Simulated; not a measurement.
From one set of inputs to another, one input at a time: precursor delivery and alloy composition in metal-organic vapour-phase epitaxy. Computed by a small Python program. Command: `OMP_NUM_THREADS=1 python calculate.py 3011054 3011055 out.jsonl movpe ladder`. One thread of a shared host (Intel(R) Xeon(R) Processor @ 2.30GHz), about 0.01 s of CPU time with the checks.

Carrier gas leaves each bubbler saturated. Group-III species cross a boundary layer and react at the surface; element 2 can also desorb. The film is (1)_(1-x) (2)_x V with a zinc-blende cell.

The inputs printed are set A. Set A is close to those used for AlGaAs from TMAl and TMGa; the values taken over come from a set close to those used for AlGaAs from TMAl and TEGa. Inputs not listed in the table keep their values of set A, so the rows need not describe a real material.

Inputs (values chosen for the exercise, close to those used for AlGaAs from TMAl and TMGa):

| quantity | value | unit |
|---|---|---|
| source 1: a in log10(p/torr) = a - b/T | 8.22 | - |
| source 1: b | 2134 | K |
| source 1: bath temperature | 23 | C |
| source 1: carrier flow | 56 | sccm |
| source 2: a | 8.07 | - |
| source 2: b | 1703 | K |
| source 2: bath temperature | -10 | C |
| source 2: carrier flow | 14 | sccm |
| bubbler pressure p_b | 1000 | torr |
| group-V hydride flow | 88 | sccm |
| total flow | 8.6 | slm |
| reactor pressure p | 40 | torr |
| diffusivity D0 at 273.15 K and 760 torr | 0.42 | cm^2/s |
| boundary layer delta | 0.83 | cm |
| prefactor of the surface rate k_s | 4.1e+13 | cm/s |
| energy of k_s | 1.9 | eV |
| prefactor of the loss of element 2 | 3.3e+17 | layers/s |
| energy of the loss | 3.57 | eV |
| lattice constant a | 5.655 | angstrom |
| growth temperature T | 660 | C |

Constants: k_B = 1.380649e-23 J/K; k_B = 8.617333262e-05 eV/K.

Method:
- Temperatures in kelvin are T(C) + 273.15.
- Vapour pressure p_v = 10^(a - b/T); precursor flow = carrier flow x p_v/(p_b - p_v); 1 sccm = 44.615 micromol/min; V/III = hydride flow over the sum of both; gas share x_g = F2/(F1 + F2).
- Partial pressure p_i = p F_i/(44615 x total flow in slm); density n_i = p_i/(k_B T), 1 torr = 133.322 Pa; D = D0 (T/273.15)^1.75 (760/p), h = D/delta, the same for both; k_s = prefactor x exp(-energy/(k_B T)); arrival J_i = n_i/(1/h + 1/k_s); in layers per second g_i = J_i a^2/2 (two group-III sites per a^2 on (001)).
- Loss of element 2 is r x with r = prefactor x exp(-energy/(k_B T)). Then x = (g2 - r x)/(g1 + g2 - r x), or r x^2 - (g1 + g2 + r) x + g2 = 0, smaller root; growth rate G = g1/(1 - x) layers/s; one layer is a/2 thick, 1 angstrom/s = 0.36 um/h.
- Distribution coefficient = [x/(1 - x)]/[x_g/(1 - x_g)], x_g = g2/(g1 + g2).

Each row keeps all changes above it:

| input moved | from | to | growth rate G (um/h) | distribution coefficient | V/III ratio |
|---|---|---|---|---|---|
| set A | - | - | 7.24 | 0.9976 | 75.67 |
| source 2: carrier flow (sccm) | 14 | 34 | 12.39 | 0.9986 | 44.24 |
| prefactor of the loss of element 2 (layers/s) and energy of the loss (eV) | 3.3e+17, 3.57 | 4.5e+17, 3.58 | 12.39 | 0.9983 | 44.24 |
| prefactor of the surface rate k_s (cm/s) and energy of k_s (eV) | 4.1e+13, 1.9 | 2.1e+13, 1.98 | 10.75 | 0.9980 | 44.24 |
| bubbler pressure p_b (torr) | 1000 | 600 | 18.33 | 0.9988 | 25.97 |
| growth temperature T (C) | 660 | 640 | 16.32 | 0.9995 | 25.97 |
| total flow (slm) | 8.6 | 24 | 5.84 | 0.9986 | 25.97 |
| boundary layer delta (cm) | 0.83 | 1.5 | 3.62 | 0.9978 | 25.97 |

Growth rate G goes from 7.24 to 3.62, a factor 0.500 in all. The largest single move comes from total flow (a factor 0.358), and source 2: carrier flow works against it (a factor 1.71). V/III ratio goes from 75.7 to 26.0, a factor 0.343 in all. The largest single move comes from source 2: carrier flow (a factor 0.585). The single moves hold for this order of the switches; the total does not depend on the order.

Caution (all rows): trimethylaluminium is largely a dimer in the vapour, which would double its metal flow; it is counted as a monomer here. Caution (all rows): the lattice constant is held fixed as x changes, delta does not respond to the flow, both precursors share one D and k_s, and gas-phase side reactions are left out. Caution (rows bubbler pressure p_b, growth temperature T): rates above some 15 um/h are beyond usual practice, and precursor depletion would cap them.

Extremes, crossings and ranges named in words are read from the listed rows.
